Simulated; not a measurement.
Transient enhanced diffusion after implantation: plus-n interstitials, dissolving clusters and loss to the surface. Inputs raised by 10 %, one at a time. Computed by a small Python program. Command: `OMP_NUM_THREADS=1 python calculate.py 3025310 3025311 out.jsonl ted sens`. One thread of a shared host (Intel(R) Xeon(R) Processor @ 2.30GHz), about 0.01 s of CPU time with the checks.

The implant leaves n Q interstitials in clusters at depth R_p. While clusters last they hold the free interstitials at a supersaturation S = C_I/C_I*; interstitials drain to the surface, and the part f_I of the dopant diffusion that uses interstitials speeds up in proportion to S.

Inputs (values chosen for the exercise, modelled on arsenic in silicon):
```
quantity                                        value      unit
dopant prefactor D0                              8.93    cm^2/s
dopant activation energy E                       4.01        eV
interstitial share f_I of the diffusion           0.4         -
prefactor of D_I C_I*                         1.2e+26  1/(cm s)
activation energy of D_I C_I*                       5        eV
prefactor S0 of the supersaturation            0.0002         -
energy E_S of the supersaturation                1.66        eV
implant dose Q                                2.2e+14    1/cm^2
interstitials kept per ion n                      1.5         -
depth of the damage R_p                           7.5        nm
surface recombination length L_s                  8.6        nm
starting width of the dopant profile sigma_0        4        nm
anneal (peak) temperature T                       725         C
hold time t                                       3.1         s
```

Anneal: isothermal.

Constants: k_B = 8.617333262e-05 eV/K.

Method:
- D* = D0 exp(-E/(k_B T)); D_I C_I* = P0 exp(-E_I/(k_B T)); S = 1 + S0 exp(E_S/(k_B T)); flux to the surface J = D_I C_I* (S - 1)/(R_p + L_s); D/D* = f_I S + (1 - f_I)/S, taking vacancies as depleted to 1/S. 1 nm = 1e-7 cm.
- Temperatures in kelvin are T(C) + 273.15.
- The clusters last tau = n Q/J. If they dissolve fully at this T, the extra budget is (D/D* - 1) D* tau.
- Isothermal: T is constant for the time t. Integrate dN/dt = -J while N > 0 from N = n Q, and d(Dt)/dt = D* (D/D*) while N > 0, D* afterwards; sigma^2 = sigma_0^2 + 2 (Dt).

Runs; columns: (1) input moved; (2) from; (3) to; (4) budget (Dt) with the transient (cm^2); (5) final width sigma (nm); (6) duration tau (s); (7) extra budget if complete (cm^2):
```
(1)                                                    (2)       (3)        (4)    (5)   (6)        (7)
base run                                                 -         -  3.019e-15  4.075  1619  1.576e-12
dopant prefactor D0 (cm^2/s)                          8.93     9.823  3.321e-15  4.082  1619  1.734e-12
prefactor of D_I C_I* (1/(cm s))                   1.2e+26  1.32e+26  3.019e-15  4.075  1472  1.433e-12
prefactor S0 of the supersaturation                 0.0002   0.00022  3.321e-15  4.082  1472  1.576e-12
implant dose Q (1/cm^2)                            2.2e+14  2.42e+14  3.019e-15  4.075  1781  1.734e-12
depth of the damage R_p (nm)                           7.5      8.25  3.019e-15  4.075  1694  1.650e-12
hold time t (s)                                        3.1      3.41  3.321e-15  4.082  1619  1.576e-12
starting width of the dopant profile sigma_0 (nm)        4       4.4  3.019e-15  4.468  1619  1.576e-12
```

Exponents ln(y'/y) / ln(x'/x):
```
input                                         budget (Dt) with the transient  final width sigma  duration tau  extra budget if complete
dopant prefactor D0                                                        1              0.019         0.000                     1.000
prefactor of D_I C_I*                                                      0              0.000        -1.000                    -1.000
prefactor S0 of the supersaturation                                        1              0.019        -1.000                     0.000
implant dose Q                                                             0              0.000         1.000                     1.000
depth of the damage R_p                                                    0              0.000         0.478                     0.478
hold time t                                                                1              0.019         0.000                     0.000
starting width of the dopant profile sigma_0                               0              0.967         0.000                     0.000
```

Among the inputs moved here: budget (Dt) with the transient answers most in size to dopant prefactor D0 (exponent +1.000), and about equally to prefactor S0 of the supersaturation (+1.000), hold time t (+1.000); its exponent is below 0.0005 for prefactor of D_I C_I*, implant dose Q, depth of the damage R_p, starting width of the dopant profile sigma_0. Its exponent 0.000 in implant dose Q: the clusters outlast the anneal. Its exponent +1.000 in hold time t: the rate is constant over this span. Final width sigma answers most in size to starting width of the dopant profile sigma_0 (exponent +0.967), next to dopant prefactor D0 (+0.019); its exponent is below 0.0005 for prefactor of D_I C_I*, implant dose Q, depth of the damage R_p. Duration tau answers most in size to prefactor of D_I C_I* (exponent -1.000), and about equally to prefactor S0 of the supersaturation (-1.000), implant dose Q (+1.000); its exponent is below 0.0005 for dopant prefactor D0, hold time t, starting width of the dopant profile sigma_0. Its exponent -1.000 in prefactor S0 of the supersaturation: the flux follows S. Its exponent +1.000 in implant dose Q: the clusters drain at a fixed flux. Extra budget if complete answers most in size to dopant prefactor D0 (exponent +1.000), and about equally to prefactor of D_I C_I* (-1.000), implant dose Q (+1.000); its exponent is below 0.0005 for prefactor S0 of the supersaturation, hold time t, starting width of the dopant profile sigma_0. Its exponent -1.000 in prefactor of D_I C_I*: faster interstitial transport shortens the transient. Its exponent 0.000 in prefactor S0 of the supersaturation: a higher S acts more strongly but for a shorter time.

Caution (all rows): at doses this high heavy ions amorphise the silicon, boron forms immobile clusters with interstitials, and loops may form; each changes the number of interstitials released. Caution (all rows): a constant S is a simplification: real clusters ripen, so S falls during the anneal; extrinsic diffusion, dopant clustering and the effect of the surface on the dopant profile are ignored.
